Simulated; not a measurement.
# Inputs raised by 2 %, one at a time

Model: photoconductance decay in a wafer: bulk and surface recombination modes, and iron detection by pair splitting. Computed by a small Python program. Command: `OMP_NUM_THREADS=1 python calculate.py 3112235 3112236 out.jsonl pcd sens`. One thread of a shared host (Intel(R) Xeon(R) Processor @ 2.30GHz), about 0.03 s of CPU time with the checks.

Both faces of the wafer have the same S; injection is low and all coefficients are constant. x runs from -W/2 to W/2.

Inputs (values chosen for the exercise, modelled on p-type silicon):
```
quantity                                   value         unit
thickness W                                  150   micrometre
diffusivity D                               28.7       cm^2/s
bulk lifetime tau_b without iron               9  microsecond
surface recombination velocity S             180         cm/s
iron density [Fe]                        5.9e+11       1/cm^3
electron cross section of Fe_i           3.8e-15         cm^2
effective electron cross section of FeB  7.4e-16         cm^2
thermal velocity v_th                    1.1e+07         cm/s
boron density N_A                        7.1e+15       1/cm^3
storage temperature T                        285            K
```

Constants: k_B = 8.617333262e-05 eV/K.

Method:
- Even modes cos(a x) obey b tan b = S W/(2 D) with b = a W/2, odd modes sin(a x) obey -b cot b = S W/(2 D); each decays at the rate 1/tau_b + D a^2.
- tau_eff is the decay time of the first mode. The surface time is 1/(D a^2) of that mode; shortcuts for it are W/(2 S), W^2/(pi^2 D) and their sum, whose error is sum/surface time - 1.
- Low-injection rates add: 1/tau = 1/tau_eff + v_th sigma [Fe], with sigma of FeB before and of Fe_i after the pairs are split; [Fe] = C (1/tau_after - 1/tau_before), C = 1/(v_th (sigma_i - sigma_FeB)); a 1 % change needs about [Fe] = 0.01 C/tau_eff. The value for FeB is an effective one that includes re-emission from its level.
- Association time tau_a = 5.7e5 (T/N_A) exp(0.66 eV/(k_B T)) s with T in K and N_A in 1/cm^3 (an empirical form); the unpaired share is exp(-t/tau_a).

Runs; columns: (1) input moved; (2) from; (3) to; (4) surface time (microsecond); (5) lifetime after splitting (microsecond); (6) drop of the lifetime (%); (7) tau_a (min):
```
(1)                                                 (2)        (3)     (4)     (5)     (6)     (7)
base run                                              -          -  42.322  6.2735  12.459  178.80
thickness W (micrometre)                            150        153  43.182  6.2920  12.496  178.80
diffusivity D (cm^2/s)                             28.7     29.274  42.309  6.2732  12.458  178.80
bulk lifetime tau_b without iron (microsecond)        9       9.18  42.322  6.3604  12.631  178.80
iron density [Fe] (1/cm^3)                      5.9e+11  6.018e+11  42.322  6.2541  12.669  178.80
electron cross section of Fe_i (cm^2)           3.8e-15  3.876e-15  42.322  6.2541  12.729  178.80
effective electron cross section of FeB (cm^2)  7.4e-16  7.548e-16  42.322  6.2735  12.398  178.80
boron density N_A (1/cm^3)                      7.1e+15  7.242e+15  42.322  6.2735  12.459  175.30
```

Exponents ln(y'/y) / ln(x'/x):
```
input                                    surface time  lifetime after splitting  drop of the lifetime  tau_a
thickness W                                     1.016                     0.149                 0.149      0
diffusivity D                                  -0.015                    -0.002                -0.002      0
bulk lifetime tau_b without iron                0.000                     0.695                 0.695      0
iron density [Fe]                               0.000                    -0.156                 0.844      0
electron cross section of Fe_i                  0.000                    -0.156                 1.083      0
effective electron cross section of FeB         0.000                     0.000                -0.245      0
boron density N_A                               0.000                     0.000                 0.000     -1
```

To which inputs is each result most sensitive?

Among the inputs moved here: surface time answers most in size to thickness W (exponent +1.016), next to diffusivity D (-0.015); its exponent is below 0.0005 for bulk lifetime tau_b without iron, iron density [Fe], electron cross section of Fe_i, effective electron cross section of FeB, boron density N_A. Its exponent +1.016 in thickness W: slow surfaces, W/(2 S). Lifetime after splitting answers most in size to bulk lifetime tau_b without iron (exponent +0.695), next to iron density [Fe] (-0.156); its exponent is below 0.0005 for effective electron cross section of FeB, boron density N_A. drop of the lifetime answers most in size to electron cross section of Fe_i (exponent +1.083), next to iron density [Fe] (+0.844); its exponent is below 0.0005 for boron density N_A. tau_a answers most in size to boron density N_A (exponent -1.000); its exponent is below 0.0005 for thickness W, diffusivity D, bulk lifetime tau_b without iron, iron density [Fe], electron cross section of Fe_i, effective electron cross section of FeB. Its exponent -1.000 in boron density N_A: each boron atom is a sink.

Extremes, crossings and ranges named in words are read from the listed rows.
